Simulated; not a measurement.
Inside a calculation. Model: SiGe-base heterojunction bipolar transistor, Gummel numbers and transit times.

A small program, `OMP_NUM_THREADS=1 python calculate.py 2320125 2320126 out.jsonl`; Intel Xeon 2.30GHz, shared host, one thread, about 0.01 s. Printed values are rounded.

One-dimensional n-p-n transistor in the forward active mode at low injection. In the base p(x) = NB exp(-eta x/wb) and ni(x)^2 = ni^2 exp((g0 + g1 x/wb)/Vt); electrons leave the base at vsat; band spikes at the emitter junction and recombination inside the emitter are ignored.

Parameters, values chosen for the exercise; band and dielectric values close to those of silicon: temperature T = 400 K; band gap Eg = 1.11 eV; relative permittivity eps_r = 11.6; conduction-band density of states at T Nc = 4.37e19 cm^-3; valence-band density of states at T Nv = 4.11e19 cm^-3; saturation velocity vsat = 1.02e7 cm/s; neutral base width wb = 48 nm; base doping at the emitter edge NB = 7.8e18 cm^-3; doping falls as exp(-eta x/wb) eta = 0; gap reduction at the emitter edge of the base g0 = 0.106 eV; further gap reduction across the base (linear) g1 = 0.063 eV; electron diffusion coefficient in the base Dn = 4.2 cm^2/s; emitter doping NE = 3.1e19 cm^-3; gap reduction in the emitter (negative: wider gap) gE = 0.077 eV; neutral emitter width we = 62 nm; hole diffusion coefficient in the emitter Dp = 2.1 cm^2/s; recombination velocity at the emitter contact Se = 3e5 cm/s; electron lifetime in the base tb = 3e-8 s; collector doping NC = 2.1e16 cm^-3; collector-base reverse bias VCB = 1.7 V.

Constants: q = 1.602176634e-19 C, kB = 1.380649e-23 J/K, Vt = kB T/q, eps0 = 8.8541878128e-14 F/cm where lengths are in cm. Results are converted to the units shown.

## Base Gummel number and transit time

f(x) = p(x) ni^2/ni(x)^2; I(x) = integral from x to wb of f/Dn, plus f(wb)/vsat; base Gummel number GB = I(0); electron density per unit flux n/(J/q) = I/f; base transit time tauB = integral of I/f over the base. Trapezoid rule on 12 equal steps.

```
point,x (nm),f (cm^-3),I (s/cm^4),I/f (s/cm)
0,0.0000,3.60208e17,1.95065e11,5.41535e-7
1,4.0000,3.09319e17,1.63183e11,5.27557e-7
2,8.0000,2.65619e17,1.35805e11,5.11278e-7
3,12.0000,2.28093e17,1.12295e11,4.92321e-7
4,16.0000,1.95869e17,9.21064e10,4.70246e-7
5,20.0000,1.68197e17,7.47700e10,4.44539e-7
6,24.0000,1.44434e17,5.98828e10,4.14602e-7
7,28.0000,1.24029e17,4.70988e10,3.79740e-7
8,32.0000,1.06507e17,3.61209e10,3.39142e-7
9,36.0000,9.14597e16,2.66939e10,2.91866e-7
10,40.0000,7.85385e16,1.85988e10,2.36811e-7
11,44.0000,6.74428e16,1.16473e10,1.72699e-7
12,48.0000,5.79146e16,5.67791e9,9.80392e-8
```

GB = 1.95065e11 s/cm^4
tauB = 1.84024 ps

With 4000 steps GB = 1.947e11 s/cm^4 and tauB = 1.839 ps. A uniform base would give wb^2/(2 Dn) + wb/vsat = 3.21 ps; the built-in field, a drop of 1.83 Vt across the base, shortens the transit by a factor of 1.75.

## Gain, Early voltage and collector delay

ni = sqrt(Nc Nv) exp(-Eg/(2 Vt)), Eg in volts; GE = NE exp(-gE/Vt)(we/Dp + 1/Se); JC = J0 exp(VBE/Vt), J0 = q ni^2/GB; gain limited by back injection GE/GB, by base recombination tb/tauB, together 1/beta = the sum of the inverses; collector layer one-sided, Wc = sqrt(2 eps0 eps_r (Vbc + VCB)/(q NC)), Vbc = Vt ln(p(wb) NC/ni^2), Cjc = eps0 eps_r/Wc; Early voltage VA = GB q p(wb)/(f(wb) Cjc [1/Dn - (eta + g1/Vt)/(wb vsat)]), f(wb) = p(wb) exp(-(g0 + g1)/Vt), p(wb) = NB exp(-eta); tauC = Wc/(2 vsat).

ni = 4.30992e12 cm^-3
GE = 2.08718e13 s/cm^4
J0 = 1.52570e-5 A/cm^2
GE/GB = 106.999
tb/tauB = 16302.3
beta = 106.301
Wc = 389.849 nm
Cjc = 0.263457 fF/um^2
VA = 795.792 V
tauC = 1.91102 ps

The gain is limited more by back injection into the emitter. beta VA = 84600 V.
